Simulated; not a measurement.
Inside a calculation. Model: Monte Carlo simulation of one carrier in a uniform electric field. Computed by a small Python program that keeps every step. Command: `OMP_NUM_THREADS=1 python calculate.py 3020571 3020572 out.jsonl mcfl walk`. One thread of a shared host (Intel(R) Xeon(R) Processor @ 2.30GHz), about 3 s of CPU time with the checks. Intermediate numbers are printed to about 6 digits and carried at full precision; extremes and crossings named in words are read from the listed rows.

The force e F acts along +z. Flights end at the constant total rate Gamma; the part of Gamma that the real rates do not fill is self-scattering, which leaves k unchanged. One valley, no impurities and no intervalley scattering.

Inputs (values chosen for the exercise, modelled on 4H-SiC):
```
quantity,value,unit
effective mass m,0.374,m_0
non-parabolicity alpha,0.3,1/eV
static permittivity eps_s,9.7,-
high-frequency permittivity eps_inf,6.5,-
density rho,3210,kg/m^3
sound velocity v_l,14100,m/s
acoustic deformation potential D_A,11,eV
optical phonon energy hbar w,120,meV
lattice temperature T,77,K
electric field F,10,kV/cm
energy E_max up to which Gamma must cover the rates,1,eV
seed of the random numbers,39583,-
```

Crystal: polar. Band: Kane.

starting wave vector (1/nm): [-0.035, -0.057, -0.3]

Constants: k_B = 1.380649e-23 J/K; e = 1.602176634e-19 C; hbar = 1.054571817e-34 J s; m_0 = 9.1093837015e-31 kg; hbar = 6.582119569e-16 eV s; eps_0 = 8.8541878128e-12 F/m; k_B = 8.617333262e-05 eV/K.

## Total rate Gamma

Kane band: hbar^2 k^2/(2 m) = E (1 + alpha E), speed v = hbar k/(m (1 + 2 alpha E)), states per spin, volume and energy g(E) = m k (1 + 2 alpha E)/(2 pi^2 hbar^2); overlap factors are set to 1. Masses are multiplied by m_0 and all formulas are in SI units. Phonon occupation N_q = 1/(exp(hbar w/(k_B T)) - 1). Acoustic deformation potential (elastic, equipartition, absorption and emission together): 1/tau = 2 pi k_B T D_A^2 g(E)/(hbar rho v_l^2). Polar optical, unscreened: W = e^2 w (1/eps_inf - 1/eps_s) m (1 + 2 alpha E') ln|(k + k')/(k - k')| / (4 pi eps_0 hbar^2 k), times N_q for absorption (E' = E + hbar w) and N_q + 1 for emission (E' = E - hbar w > 0), with alpha = 0 for a parabolic band; mean cosine of the angle <cos> = (k^2 + k'^2)/(2 k k') - 1/ln|(k + k')/(k - k')|. Gamma is 1.05 times the largest total rate on the grid E = (j + 1/2) E_max/400, j = 0..399.

largest total rate = 93.5011 1e12/s

energy of the largest rate = 998.75 meV

Gamma = 98.1762 1e12/s

## Flight 1

Random numbers (0.02 to 0.98, from up to 60 sets tried for early real events), one row a flight:
```
,r1,r2,r3,r4
1,0.3270,0.8936,0.8714,0.1684
2,0.4207,0.7159,0.6073,0.5661
3,0.5904,0.0308,0.8067,0.9574
4,0.3489,0.9503,0.4677,0.8529
5,0.6893,0.6079,0.6899,0.6825
6,0.0252,0.4829,0.9719,0.5173
7,0.8219,0.9622,0.3527,0.6252
```

Flight: t = -ln(r1)/Gamma; k_z grows by e F t/hbar; E follows from the band; dz = (E_end - E_start)/(e F). Use row 1 of the random numbers.

flight time t = 11.3856 fs

k at the end of the flight (1/nm): [-0.035000, -0.057000, -0.282702]

energy at the end = 8.57531 meV

displacement dz = -1.02124 nm

## Scattering event 1

Choice: with cumulative rates in the order acoustic, absorption, emission, the process is the first whose sum exceeds r2 Gamma; if none, self-scattering. Final state: E' = E, E + hbar w or E - hbar w gives k'. Isotropic processes: cos(theta) = 1 - 2 r3 from the z axis, phi = 2 pi r4, k' (sin theta cos phi, sin theta sin phi, cos theta). Polar processes: cos(b) = [1 + xi - (1 + 2 xi)^r3]/xi, xi = 2 k k'/(k - k')^2, b from the old direction n; new direction cos b n + sin b (cos phi e1 + sin phi e2), e1 = (z x n)/|z x n|, e2 = n x e1.

cumulative rates (1e12/s): acoustic 0.139703, absorption 0.139705, emission 0.139705

r2 Gamma = 87.7302 1e12/s

Process chosen: self-scattering

k after event 1, the start of the next flight (1/nm): [-0.035000, -0.057000, -0.282702]

## Flight 2

Use row 2 of the random numbers.

flight time t = 8.81920 fs

k at the end of the flight (1/nm): [-0.035000, -0.057000, -0.269304]

energy at the end = 7.82554 meV

displacement dz = -0.749768 nm

## Scattering event 2

The formulas are those given above.

cumulative rates (1e12/s): acoustic 0.133381, absorption 0.133383, emission 0.133383

r2 Gamma = 70.2843 1e12/s

Process chosen: self-scattering

k after event 2, the start of the next flight (1/nm): [-0.035000, -0.057000, -0.269304]

## All printed flights

Drift estimate: sum dz / sum t.

Flights:
```
flight,t (fs),E at the end (meV),dz (nm),process,k_x (1/nm),k_y (1/nm),k_z (1/nm)
1,11.3856,8.57531,-1.02124,self-scattering,-0.035,-0.057,-0.282702
2,8.8192,7.82554,-0.74977,self-scattering,-0.035,-0.057,-0.269304
3,5.3674,7.38689,-0.43865,self-scattering,-0.035,-0.057,-0.261149
4,10.7253,6.55045,-0.83644,self-scattering,-0.035,-0.057,-0.244854
5,3.7899,6.26767,-0.28278,self-scattering,-0.035,-0.057,-0.239096
6,37.4929,3.83075,-2.43692,self-scattering,-0.035,-0.057,-0.182135
7,1.9978,3.71931,-0.11144,self-scattering,-0.035,-0.057,-0.179099
```

drift estimate from these flights = -73855.0 m/s

7 of the 7 flights end in self-scattering. So few flights say little about the drift velocity: the estimate is noise at this length.

## Low-field mobility from the linear Boltzmann equation

On the grid E_j = (j + 1/2) hbar w/12 up to 20 k_B T + 2 hbar w, solve (sum of rates) l(E) = v(E) + W_abs <cos> l(E + hbar w) + W_em <cos> l(E - hbar w); mu_0 = e sum g v l exp(-E/k_B T)/(3 k_B T sum g exp(-E/k_B T)).

low-field mobility mu_0 = 28794.5 cm^2/(V s)

## Long runs: velocity against field

Each row: 250 carriers from a thermal start, 1600 flights each, the first half discarded, random numbers not printed; the error is the standard error over ten groups; the mean energy is taken at the ends of flights, which sample time evenly. Fields at which more than 0.02 % of the events exceed Gamma are left out.

Monte Carlo results:
```
F (kV/cm),drift velocity (1e5 m/s),error (1e5 m/s),mu_0 F (1e5 m/s),mean energy (meV),real events (%)
2.5,1.21,0.0230,7.199,47.6,0.580
5.0,1.39,0.0110,14.397,48.5,0.907
10.0,1.55,0.0069,28.795,52.2,1.640
20.0,1.66,0.0054,57.589,58.2,3.170
40.0,1.75,0.0031,115.178,68.4,6.330
```

At the lowest field the drift velocity is 0.17 +/- 0.00 of the ohmic value mu_0 F, at the highest 0.02 +/- 0.00. The mean energy goes from 48 to 68 meV against the parabolic-band thermal value 3 k_B T/2 = 10 meV: the carriers heat, more of them reach the emission threshold, where they lose momentum, and the curve bends below the ohmic line. Only 1 to 6 % of the events are real; the rest is the price of a constant Gamma. Where hbar w is several k_B T, energy relaxes slowly and the low-field energies may still be drifting.

Checks made by the program: energy gained in the printed flights against e F dz (relative difference below 1e-10).
